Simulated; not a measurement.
Inside a calculation. Model: polytypes and stacking faults of a tetrahedral semiconductor in an axial Ising model with couplings up to third neighbours. Computed by a small Python program that keeps every step. Command: `OMP_NUM_THREADS=1 python calculate.py 3024830 3024831 out.jsonl polytype walk`. One thread of a shared host (Intel(R) Xeon(R) Processor @ 2.30GHz), about 0.01 s of CPU time with the checks. Intermediate numbers are printed to about 6 digits and carried at full precision; extremes and crossings named in words are read from the listed rows.

Each double layer has s = +1 or -1 for the sense of its stacking step; E per pair of atoms = E0 - sum_n J_n <s_i s_(i+n)>, n = 1, 2, 3. Hexagonality h = (1 - <s_i s_(i+1)>)/2.

Inputs (values chosen for the exercise, of the order of those of GaN for J, a, G and the gaps): J1 = -5.12 meV/pair; J2 = -0.36 meV/pair; J3 = 0.071 meV/pair; basal lattice constant a = 3.19 angstrom; shear modulus G = 122 GPa; Poisson ratio nu = 0.21; gap of 3C = 3.3 eV; gap of 4H = 3.4 eV; binding energy of the fault level E_b = 0.044 eV; in-plane mass m = 0.32 m0; effective density of states N_c at 300 K = 3.5e+19 1/cm^3; electron density n = 9.8e+18 1/cm^3; temperature T = 800 K.

Host polytype: 2H.

Constants: 1 eV/angstrom^2 = 16.02176634 J/m^2; m_0 = 9.1093837015e-31 kg; hbar = 1.054571817e-34 J s; k_B = 1.380649e-23 J/K; k_B = 8.617333262e-05 eV/K.

## Energies of the polytypes

correlations of the repeat units 3C (+), 2H (+-), 4H (++--), 6H (+++---), 15R (+++--), 8H (++++----), 21R (++++---), 9R (++-), rows 3C, 2H, 4H, 6H, 15R, 8H, 21R, 9R, columns n = 1, n = 2, n = 3:
```
[[1.00000, 1.00000, 1.00000],
 [-1.00000, 1.00000, -1.00000],
 [0.00000, -1.00000, 0.00000],
 [0.33333, -0.33333, -1.00000],
 [0.20000, -0.60000, -0.60000],
 [0.50000, 0.00000, -0.50000],
 [0.42857, -0.14286, -0.71429],
 [-0.33333, -0.33333, 1.00000]]
```

E - E(3C) = sum_n J_n (1 - C_n), C_n = <s_i s_(i+n)>. The gap is taken linear in h between 3C (h = 0) and 4H (h = 1/2), a rough rule, with a dash beyond.

Polytypes:
```
polytype        h  E - E(3C) (meV/pair)  gap by the linear rule (eV)
3C        0.00000                0.0000                      3.30000
2H        1.00000              -10.0980                            -
4H        0.50000               -5.7690                      3.40000
6H        0.33333               -3.7513                      3.36667
15R       0.40000               -4.5584                      3.38000
8H        0.25000               -2.8135                      3.35000
21R       0.28571               -3.2154                      3.35714
9R        0.66667               -7.3067                            -
```

E(2H) - E(3C) = -10.098 meV/pair

E(4H) - E(3C) = -5.769 meV/pair

E(6H) - E(3C) = -3.75133 meV/pair

The lowest is 2H, 2.791 meV/pair below 9R. J1/|J2| = -14.22: for J3 = 0 and J2 < 0 the ground state is 2H below -2, 4H between -2 and 2, and 3C above 2; at 2 itself all periods with bands of two or more layers are degenerate.

## Back from three energies to J1, J2, J3

With d2, d4, d6 the energies of 2H, 4H, 6H over 3C: d2 = 2 J1 + 2 J3, d4 = J1 + 2 J2 + J3, d6 = (2/3) J1 + (4/3) J2 + 2 J3, so J2 = (d4 - d2/2)/2, J3 = (3/4)(d6 - (2/3) d4), J1 = d2/2 - J3.

J1 recovered = -5.12 meV/pair

J2 recovered = -0.36 meV/pair

J3 recovered = 0.0710000 meV/pair

## Stacking-fault energies

fault coefficients k_n, rows I1, I2, E, columns J1, J2, J3:
```
[[-2, 4, -6],
 [-4, 4, -4],
 [-6, 4, -6]]
```

Faults in 2H: the sequences I1 (+), I2 (++), E (+++) are put between perfect repeats; k_n = (layers x C_n of the host) - sum_i s_i s_(i+n). gamma = sum k_n J_n/A, A = (sqrt 3/2) a^2; 1 meV/angstrom^2 = 16.02177 mJ/m^2.

gamma (mJ/m^2): I1 15.2241, I2 34.0988, E 52.4571

energy of the glide fault, I2 = 34.0988 mJ/m^2

The cheapest is the I1 fault.

## Splitting of a basal screw dislocation

Screw line, bounded by the I2 fault of energy gamma: b = a, partials b_p = a/sqrt 3; d = G b_p^2 (2 - 3 nu)/(8 pi gamma (1 - nu)). One partial is driven off by the shear stress gamma/b_p along its Burgers vector.

splitting width d = 8.37404 nm

stress to open the fault = 185.144 MPa

## Electronic energy gained by the fault

The fault binds electrons in a two-dimensional band E_b below the conduction edge, g2 = m m0/(pi hbar^2) for one valley. With the Fermi level held by the bulk, eta = ln[n/N_c(T)], N_c(T) = N_c (T/300)^1.5, the grand potential falls by g2 (k_B T)^2 F1(x), x = eta + E_b/(k_B T), F1(x) = integral from 0 to infinity of ln(1 + exp(x - t)) dt; sheet density g2 k_B T ln(1 + e^x). Band bending by the trapped charge is left out, so the gain is an upper bound. Net fault energy = gamma of the I2 fault less the electronic gain.

x = -2.10596

sheet density = 1.05857e+12 1/cm^2

electronic gain = 0.120322 mJ/m^2

net fault energy = 33.9784 mJ/m^2

The gain offsets 0.35 % of the fault energy.

## Gain against electron density

The formulas are those given above.

At T:
```
n (1/cm^3)         x  sheet density (1/cm^2)  gain (mJ/m^2)   gain/gamma  gain/gamma at T + 200 K
1.00e+14    -13.5987             1.14466e+07    1.26430e-06  3.70776e-08              3.64862e-08
1.00e+15    -11.2961             1.14465e+08    1.26430e-05  3.70775e-07              3.64861e-07
1.00e+16     -8.9935             1.14459e+09    1.26426e-04  3.70764e-06              3.64855e-06
1.00e+17     -6.6909             1.14395e+10    1.26391e-03  3.70661e-05              3.64791e-05
1.00e+18     -4.3883             1.13761e+11    1.26039e-02  3.69631e-04              3.64151e-04
5.00e+18     -2.7789             5.55261e+11    6.22596e-02  1.82586e-03              1.80678e-03
2.00e+19     -1.3926             2.04472e+12    2.38680e-01  6.99967e-03              7.03008e-03
```

For x well below 0 the gain is k_B T times the sheet density and linear in n; for x well above 0 the well fills and the gain grows only about as x^2. It stays below the fault energy in all rows; 200 K more changes it by a factor 0.98 at 1e16.

Checks made by the program: the recovered constants (relative difference below 1e-10).
